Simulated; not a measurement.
Short-period [001] superlattice in sp3s* tight binding: sweeps and comparisons. A value that a table varies takes the place of the one given here.

Planes alternate anion, cation along [001], a/4 apart; at zero in-plane momentum s, pz, s* form one block. All levels of A are shifted so that its Ev (lower root of [[Epa, Vxx], [Vxx, Epc]]) is 0, and those of B so that its Ev is -dEv. A monolayer is an anion plane and the cation plane above it; an anion between unlike cations takes the mean of the two anion levels; each bond takes the couplings of its cation. Block from an anion to the cation above: U with Vss/2 (s,s), Vsapc/2 (s,z), -Vscpa/2 (z,s), Vxx/2 (z,z), Vxapc/2 (s*,z), -Vpaxc/2 (z,s*); to the cation below: the same with the s-z and s*-z signs reversed. The cell of n + m monolayers is closed with the phase exp(2 pi i q). No spin-orbit coupling. In this block 2 (n + m) levels are filled.

For the two lowest empty levels at q = 0: energy, share of the cation weight on A, and Gamma character, the share of the cation amplitudes with Fourier index |j|/(n + m) < 1/4 along the stack (near 1: Gamma-like, near 0: folded from X).

Values chosen for the exercise (A near a published set for InAs, B for AlAs; the strain from their mismatch of about 7 % is left out; shifted at random, so the results belong to these values and not to a real crystal):
- pA = (-9.524, 0.911, -2.725, 3.71, 7.422, 6.733, -5.598, 1.837, 4.457, 3.03, 5.452, 3.373, 3.904) eV (order Esa, Epa, Esc, Epc, Exa, Exc, Vss, Vxx, Vxy, Vsapc, Vscpa, Vxapc, Vpaxc)
- pB = (-7.519, 0.985, -1.166, 3.579, 7.462, 6.72, -6.646, 1.883, 4.291, 5.111, 5.486, 4.525, 4.994) eV (the same for B)
- dEv = 0.71 eV (valence offset: Ev(B) lies this far below Ev(A))
- a = 6.06 angstrom (lattice constant, taken common; strain is left out)
- nw = 19 (monolayers of A)
- n2 = 9 (monolayers of A)
- m2 = 9 (monolayers of B)

## Equal layers of growing thickness

n = m.

Lowest empty levels:
```
n = m,layer (angstrom),E1 (eV),on A,Gamma,E2 (eV),on A,Gamma
2,6.1,1.1655,0.73,0.88,1.7459,0.21,0.00
3,9.1,1.0953,0.78,0.99,1.6672,0.07,0.02
4,12.1,1.0216,0.82,0.99,1.6222,0.03,0.00
6,18.2,0.8891,0.89,0.99,1.5845,0.01,0.00
8,24.2,0.7906,0.92,1.00,1.4030,0.90,0.97
10,30.3,0.7200,0.94,1.00,1.2304,0.91,0.99
12,36.4,0.6685,0.95,1.00,1.1048,0.93,0.99
14,42.4,0.6299,0.96,1.00,1.0092,0.94,0.99
18,54.5,0.5767,0.98,1.00,0.8740,0.96,1.00
```

The lowest level is Gamma-like on all rows: the X levels of both layers lie too high to be reached. At n = 18 the lowest level lies 0.153 eV above the lowest bulk edge of the two crystals, with 98 % of its cation weight on A.

## Miniband width against barrier thickness

nw monolayers of A and m of B; lowest empty level at q = 0 and q = 1/2. The decay constant is ln(width(4)/width(6)) over two monolayers, each a/2 thick.

Lowest miniband:
```
m,E(q = 0) (eV),E(q = 1/2) (eV),width (meV),Gamma character
1,0.4858,0.6254,139.562,1.00
2,0.5210,0.6041,83.116,1.00
3,0.5405,0.5899,49.394,1.00
4,0.5516,0.5808,29.249,1.00
5,0.5579,0.5752,17.340,1.00
6,0.5616,0.5718,10.277,1.00
8,0.5650,0.5686,3.610,1.00
```

decay constant = 0.1726 1/angstrom

The width falls from 139.6 to 3.61 meV, as exp(-kappa d) with kappa = 0.173 1/angstrom, which stands for the decay constant of the barrier at this energy: each monolayer costs a factor 1.69. The level at q = 0 rises by 79 meV towards that of a single well.

## What each change does

A cell with n = n2 and m = m2. Each row changes one parameter from the base and keeps the others.

Results:
```
case,E1 (eV),A share 1,Gamma 1,E2 (eV),A share 2,Gamma 2
base,0.7524,0.93,1.00,1.3094,0.91,0.99
n2 = 11,0.6909,0.95,1.00,1.1645,0.92,0.99
m2 = 11,0.7540,0.93,1.00,1.3076,0.90,0.98
dEv = 0.81 eV,0.7414,0.93,1.00,1.2969,0.90,0.99
```

The largest shifts from the base row, up to three for each result and ties (the steps differ in size, so this ranks the rows, not the parameters). E1 (eV): n2 -0.0614, dEv -0.0110, m2 +0.0017. A share 1: n2 +0.02; unchanged at the printed digits by m2 and dEv. Gamma 1: unchanged at the printed digits by n2, m2 and dEv. E2 (eV): n2 -0.1449, dEv -0.0125, m2 -0.0018. A share 2: n2 +0.02, dEv -0.01, m2 -0.00. Gamma 2: m2 -0.01; unchanged at the printed digits by n2 and dEv.

A small program; command `OMP_NUM_THREADS=1 python calculate.py 1450005 1450006 out.jsonl`; about 0.8 s on one thread of a shared Intel(R) Xeon(R) Processor @ 2.30GHz.
